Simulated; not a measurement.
Worked calculation: gas equilibrium in the Si-H-Cl system over solid silicon: deposition, etching and selectivity. Computed by a small Python program that keeps every step. Command: `OMP_NUM_THREADS=1 python calculate.py 3028947 3028948 out.jsonl sicl walk`. One thread of a shared host (Intel(R) Xeon(R) Processor @ 2.30GHz), about 0.2 s of CPU time with the checks. Intermediate numbers are printed to about 7 digits and carried at full precision; extremes and crossings named in words are read from the listed rows.

Ideal gas over pure silicon; species H2, HCl, SiCl4, SiHCl3, SiH2Cl2, SiCl2; Cl2 and SiH4 are negligible. Pressures in bar.

Inputs (values chosen for the exercise, modelled on the Si-H-Cl system):

| quantity | value | unit |
|---|---|---|
| temperature T | 1250 | K |
| pressure p | 0.03 | bar |
| source per H2 in the feed y_s | 0.014 | - |
| HCl per H2 in the feed y_h | 0.014 | - |
| start: log10 p(HCl)/bar | -1.5 | - |
| largest number of steps | 60 | - |

Silicon source: SiCl4.

dH of formation from Si, H2, Cl2 (kJ/mol): HCl -94.75, SiCl4 -663.1, SiHCl3 -500.8, SiH2Cl2 -324.8, SiCl2 -170.2

dS of formation (J/(mol K)): HCl 6.14, SiCl4 -128, SiHCl3 -103, SiH2Cl2 -92.9, SiCl2 35.1

Constants: R = 8.314462618 J/(mol K).

## Equilibrium constants

K_i = exp[-(dH_i - T dS_i)/(R T)]. Eliminating Cl2 with HCl, a species SiH_a Cl_c has p = K_i K_HCl^(-c) p(HCl)^c p(H2)^((a - c)/2) =: Q_i p(HCl)^c p(H2)^((a - c)/2).

log10 K_i: HCl 4.28002, SiCl4 21.02299, SiHCl3 15.54681, SiH2Cl2 8.71988, SiCl2 8.94553

log10 Q_i: SiCl4 3.902896, SiHCl3 2.706746, SiH2Cl2 0.159835, SiCl2 0.385484

## Ratios in the feed

Per H2: Cl = 4 y_s + y_h, H = 2 + y_h, Si = y_s. Cl/H is conserved; Si/Cl is not.

Cl/H = 0.03475670

Si/Cl in the feed = 0.2

## Solving for the gas

Two unknowns: for a trial p(HCl), p(H2) follows from the sum of pressures = p; the residual is r = log10[(sum c p)/(2 p(H2) + sum a p)] - log10(Cl/H), the sums running over all species with c chlorine and a hydrogen atoms, HCl included. Newton steps in log10 p(HCl) with a backward difference of 1e-6; where no p(H2) fits (a dash) the trial is lowered by 0.5 and later steps stay below it, by halving; the larger root for p(H2) is taken; stop at |r| < 1e-10.

Iteration:

| step | log10 p(HCl) | p(H2) (bar) | residual r |
|---|---|---|---|
| 1 | -1.500000 | - | - |
| 2 | -2.000000 | - | - |
| 3 | -2.500000 | 0.02369432 | 8.623674e-01 |
| 4 | -2.709540 | 0.02741238 | 2.683624e-01 |
| 5 | -2.837603 | 0.02826195 | 3.116625e-02 |
| 6 | -2.856493 | 0.02835403 | 4.523144e-04 |
| 7 | -2.856775 | 0.02835536 | 9.524952e-08 |
| 8 | -2.856775 | 0.02835536 | 0 |

partial pressures (bar): H2 0.02835536, HCl 0.001390673, SiCl4 3.719859e-05, SiHCl3 4.828214e-05, SiH2Cl2 2.794378e-06, SiCl2 1.656911e-04

converged (1 yes, 0 no) = 1

The main silicon carrier is SiCl2, with 65 % of the gaseous silicon.

## Deposition or etching

(Si/Cl) in equilibrium = sum of silicon species/(sum c p). Yield = 1 - (Si/Cl)eq/(Si/Cl)feed: positive for deposition, negative for etching. The feed is at the boundary when y_s/(Cl per H2) equals the equilibrium ratio.

Si/Cl in equilibrium = 0.1256459

equilibrium yield = 0.3717704

share of chlorine as HCl = 0.6880144

Up to 37 % of the silicon fed can deposit.

## Temperature

The formulas are those given above.

Shares of the gaseous silicon, Si/Cl and yield (1 - (Si/Cl)eq/(Si/Cl)feed):

| T (K) | SiCl4 | SiHCl3 | SiH2Cl2 | SiCl2 | Si/Cl | yield |
|---|---|---|---|---|---|---|
| 900 | 0.5169971 | 0.4696020 | 0.01139145 | 0.0020095 | 0.2626104 | -0.3130519 |
| 1000 | 0.5105512 | 0.4578367 | 0.01316741 | 0.0184446 | 0.2302598 | -0.1512988 |
| 1100 | 0.4489489 | 0.4225553 | 0.01481642 | 0.1136794 | 0.1823888 | 0.0880562 |
| 1200 | 0.2608148 | 0.2908053 | 0.01368541 | 0.4346945 | 0.1378938 | 0.3105311 |
| 1300 | 0.0672248 | 0.1055841 | 0.00777902 | 0.8194120 | 0.1208504 | 0.3957481 |
| 1400 | 0.0111196 | 0.0266208 | 0.00327287 | 0.9589867 | 0.1232592 | 0.3837039 |
| 1500 | 0.0019685 | 0.0070275 | 0.00139354 | 0.9896104 | 0.1301155 | 0.3494227 |
| 1600 | 0.0004179 | 0.0021321 | 0.00064711 | 0.9968028 | 0.1372017 | 0.3139916 |

Si/Cl in equilibrium is least among these rows at 1300 K (0.1209), where the yield peaks at 0.396. On the cool side the chlorosilanes are stable and hold silicon; on the hot side SiCl2, favoured by entropy, takes it back (0.2 % of the gaseous silicon at 900 K, 99.7 % at 1600 K).

## Source concentration

No added HCl in this table; deposit per H2 = y_s x yield.

At T and p:

| y_s | Cl/H | Si/Cl | yield | deposit per H2 |
|---|---|---|---|---|
| 0.001 | 0.002 | 0.0097654 | 0.9609384 | 0.00096094 |
| 0.003 | 0.006 | 0.0285411 | 0.8858357 | 0.00265751 |
| 0.01 | 0.02 | 0.0844453 | 0.6622187 | 0.00662219 |
| 0.03 | 0.06 | 0.1679736 | 0.3281056 | 0.00984317 |
| 0.06 | 0.12 | 0.2119953 | 0.1520188 | 0.00912113 |
| 0.1 | 0.2 | 0.2344876 | 0.0620496 | 0.00620496 |
| 0.2 | 0.4 | 0.2533384 | -0.0133537 | -0.00267075 |
| 0.35 | 0.7 | 0.2615888 | -0.0463550 | -0.01622426 |

The yield falls from 0.961 to -0.046 as the chlorine content rises, because the chlorides go as higher powers of p(HCl). The deposit per H2 peaks at y_s = 0.03 and turns to etching in the last rows.

Checks made by the program: sum of pressures and Cl/H (relative difference below 1e-10).
